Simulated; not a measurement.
Worked calculation: mobility limited by charged threading dislocations. Computed by a small Python program that keeps every step. Command: `OMP_NUM_THREADS=1 python calculate.py 3019990 3019991 out.jsonl disl walk`. One thread of a shared host (Intel(R) Xeon(R) Processor @ 2.30GHz), about 0.01 s of CPU time with the checks. Intermediate numbers are printed to about 6 digits and carried at full precision; extremes and crossings named in words are read from the listed rows.

Parallel lines trap electrons, one site every c, and the current flows across them. Donors are taken as fully ionised and statistics as non-degenerate; SI units, mass times m_0.

Inputs (values chosen for the exercise, modelled on AlN):
```
quantity                                  value        unit
effective mass m                           0.33         m_0
permittivity eps                            8.5           -
site spacing c along the line              4.98    angstrom
largest filling f_0                         0.5           -
acceptor level E_t below the band edge      1.1          eV
dislocation density N_dis               3.5e+07      1/cm^2
donor density N                         2.2e+17      1/cm^3
lattice mobility at 300 K                   360  cm^2/(V s)
temperature T                               100           K
```

Band: parabolic. Filling of the line: limited by its own charge.

Constants: m_0 = 9.1093837015e-31 kg; k_B = 1.380649e-23 J/K; hbar = 1.054571817e-34 J s; e^2/(4 pi eps_0) = 14.39964548 eV angstrom; k_B = 8.617333262e-05 eV/K; eps_0 = 8.8541878128e-12 F/m; e = 1.602176634e-19 C.

## Line charge and screening

Filling f solves f = min(f_0, f*), where f* makes the line potential equal the available energy: (e^2 f/(4 pi eps eps_0 c)) (2 ln(R/r_0) - 1) = E_t - k_B T ln(N_c/N), R = sqrt(f/(pi c N)) the Read radius, r_0 = c/f, N_c = 2 (m k_B T/(2 pi hbar^2))^(3/2). Free electrons n = N - f N_dis/c; screening length lambda = sqrt(eps eps_0 k_B T/(e^2 n)).

filling f = 0.5

Read radius R = 38.1140 nm

free electrons n = 2.19649e+17 1/cm^3

screening length lambda = 4.29290 nm

share of electrons trapped = 0.159730 %

The depleted cylinders cover 0.16 % of the area; the mean distance between lines is 1690 nm. Caution: the Read radius sqrt(f/(pi c N)) exceeds three screening lengths: the line potential is not weak, and the Born approximation overstates the scattering, possibly several times.

## Dislocation scattering

tau(k) = hbar^3 (eps eps_0)^2 c^2 (1 + 4 lambda^2 k^2)^(3/2)/(N_dis m e^4 f^2 lambda^4), k the wave number across the lines; mu_dis = (e/m) int x tau exp(-x) dx with x = hbar^2 k^2/(2 m k_B T), 160 Gauss-Legendre points in sqrt(x) from 0 to sqrt(32). Closed form for lambda k >> 1: mu = 30 sqrt(2 pi) (eps eps_0)^2 c^2 (k_B T)^(3/2)/(N_dis e^3 f^2 lambda sqrt(m)).

tau at x = 1 = 4640.27 fs

dislocation mobility = 71158.9 cm^2/(V s)

closed form = 63979.2 cm^2/(V s)

The closed form is 89.9 % of the integral.

## Total mobility

Other processes: Brooks-Herring mobility of a classical gas, mu_I = 128 sqrt(2 pi) (eps eps_0)^2 (k_B T)^(3/2)/(N e^3 sqrt(m) [ln(1 + b) - b/(1 + b)]), b = 24 m k_B T lambda^2/hbar^2; lattice mobility times (T/300 K)^(-2); Matthiessen's rule.

impurity mobility = 978.986 cm^2/(V s)

lattice mobility = 3240 cm^2/(V s)

total mobility = 743.959 cm^2/(V s)

resistivity = 0.0381955 ohm cm

Dislocations hold 1 % of 1/mu, impurities 76 % and the lattice 23 %. Dislocation and lattice-plus-impurity scattering would be equal at N_dis = 3.3e9 per cm^2 if n and f stayed as they are.

Checks made by the program: relaxation time against the angular integral of the screened line potential (relative difference below 1e-10).
